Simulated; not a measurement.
Worked calculation: crystal pulling from the melt: segregation, interface stability, heat balance and point-defect regime. Computed by a small Python program that keeps every step. Command: `OMP_NUM_THREADS=1 python calculate.py 3020822 3020823 out.jsonl pull walk`. One thread of a shared host (Intel(R) Xeon(R) Processor @ 2.30GHz), about 0.01 s of CPU time with the checks. Intermediate numbers are printed to about 7 digits and carried at full precision; extremes and crossings named in words are read from the listed rows.

A dilute solute; steady pulling with a flat interface unless it is found unstable.

Inputs (values chosen for the exercise, modelled on carbon in silicon):
```
quantity                         value          unit
equilibrium coefficient k0        0.07             -
initial melt concentration C0  8.3e+17        1/cm^3
diffusivity in the melt D      0.00029        cm^2/s
kinematic viscosity nu          0.0033        cm^2/s
crystal rotation                    30           rpm
pull rate V                        1.7        mm/min
gradient in the melt G_L           9.3          K/cm
solid conductivity k_S            21.8       W/(m K)
melt conductivity k_L             55.6       W/(m K)
latent heat per volume L          4150        J/cm^3
melting point T_m                 1685             K
interface energy gamma            0.34         J/m^2
frozen fraction g                 0.38             -
critical ratio xi_c               0.13  mm^2/(min K)
```

Loss from the melt surface: none.

Constants: k_B = 1.380649e-23 J/K.

## Boundary layer and effective coefficient

delta = 1.61 D^(1/3) nu^(1/6) omega^(-1/2), omega = 2 pi rpm/60; k_eff = k0/[k0 + (1 - k0) exp(-V delta/D)] (Burton, Prim and Slichter); the melt at the interface is enriched by k_eff/k0.

boundary layer delta = 231.9900 micrometre

V delta/D = 0.2266569

k_eff = 0.08627164

enrichment at the interface = 1.232452

k_eff has moved 1.7 % of the way from k0 to 1. A 10 % ripple of V gives striations of 2.07 % in C_s, since d ln k_eff/d ln V = (1 - k_eff) V delta/D.

## Concentration at the frozen fraction g

Axial profile: C_s = k_eff C0 (1 - g)^(k_eff - 1); bulk melt C_L = C_s/k_eff. Usable fraction: the g at which C_s has changed by 30 % from its first value (0.99 at most).

C_s = 1.108265e+17 1/cm^3

C_L = 1.284623e+18 1/cm^3

usable fraction = 0.2495903

C_s rises along the crystal.

## Heat balance and the ratio V/G

k_S G_S = k_L G_L + L V; the largest rate for this G_S, with G_L = 0, is k_S G_S/L. Voronkov: the crystal grows vacancy-rich if V/G_S > xi_c and interstitial-rich if below; at fixed G_L the neutral rate solves V = xi_c G_S(V).

gradient in the solid G_S = 77.65657 K/cm

largest rate = 2.447586 mm/min

V/G_S = 0.2189126 mm^2/(min K)

neutral pull rate = 0.5248177 mm/min

V/G_S is 1.68 xi_c: vacancies survive and can cluster into voids. Latent heat makes up 69 % of the flux.

## Constitutional supercooling

Liquidus slope per concentration (van 't Hoff): |m| = k_B T_m^2 (1 - k0)/L. Solute gradient at the interface: G_C = (V/D) C_s (1 - k0)/k0. Constitutional supercooling sets in when |m| G_C > G_L. Critical C_s from the equality.

|m| = 8.784518e-21 K cm^3

|m| G_C = 0.1263707 K/cm

critical C_s = 8.156060e+18 1/cm^3

ratio |m| G_C/G_L = 0.01358824

The interface is stable by this test, with a margin of 74. Caution: carbon reaches its solubility in silicon, below 1e18 /cm^3, and precipitates as SiC before such limits matter.

## Morphological stability

Liquidus slope per concentration (van 't Hoff): |m| = k_B T_m^2 (1 - k0)/L. Solute gradient at the interface: G_C = (V/D) C_s (1 - k0)/k0. Constitutional supercooling sets in when |m| G_C > G_L. Mullins-Sekerka for a thick solute layer: a ripple of wave number w grows if S(w) = -Gam w^2 - G* + |m| G_C (w* - V/D)/(w* - (1 - k0) V/D) > 0, Gam = gamma T_m/L, G* = (k_S G_S + k_L G_L)/(k_S + k_L), w* = V/(2D) + sqrt((V/(2D))^2 + w^2). The critical C_s is that at which the maximum of S over w is zero.

critical C_s, Mullins-Sekerka = 2.534033e+19 1/cm^3

wavelength at onset = 681.8892 micrometre

ratio to the constitutional value = 3.106932

The full theory allows 3.11 times more solute: the weighted gradient G* replaces G_L, and capillarity and lateral diffusion help. At g the interface is stable. Caution: the onset wavelength exceeds the stirred boundary layer, so flow cuts off the solute field assumed in this theory.

## Along the crystal

Axial profile: C_s = k_eff C0 (1 - g)^(k_eff - 1); bulk melt C_L = C_s/k_eff.

Axial profile:
```
g     C_s (1/cm^3)  C_s/C_s(0)  the same for k0, no loss  C_s over constitutional limit  C_s over Mullins-Sekerka limit
0.00  7.160546e+16     1.00000                   1.00000                      0.0087794                      0.00282575
0.20  8.780021e+16     1.22617                   1.23063                      0.0107650                      0.00346484
0.40  1.141972e+17     1.59481                   1.60812                      0.0140015                      0.00450654
0.60  1.654075e+17     2.30998                   2.34468                      0.0202803                      0.00652744
0.75  2.541355e+17     3.54911                   3.63008                      0.0311591                      0.01002890
0.85  4.052984e+17     5.66016                   5.83761                      0.0496929                      0.01599421
0.92  7.198200e+17    10.05259                  10.47433                      0.0882558                      0.02840611
0.97  1.763777e+18    24.63188                  26.07818                      0.2162535                      0.06960356
```

C_s changes by a factor 24.6 up to g = 0.97, against 26.1 for k0 without loss. Neither limit is reached.

Checks made by the program: the striation formula against a difference (relative difference below 1e-10).
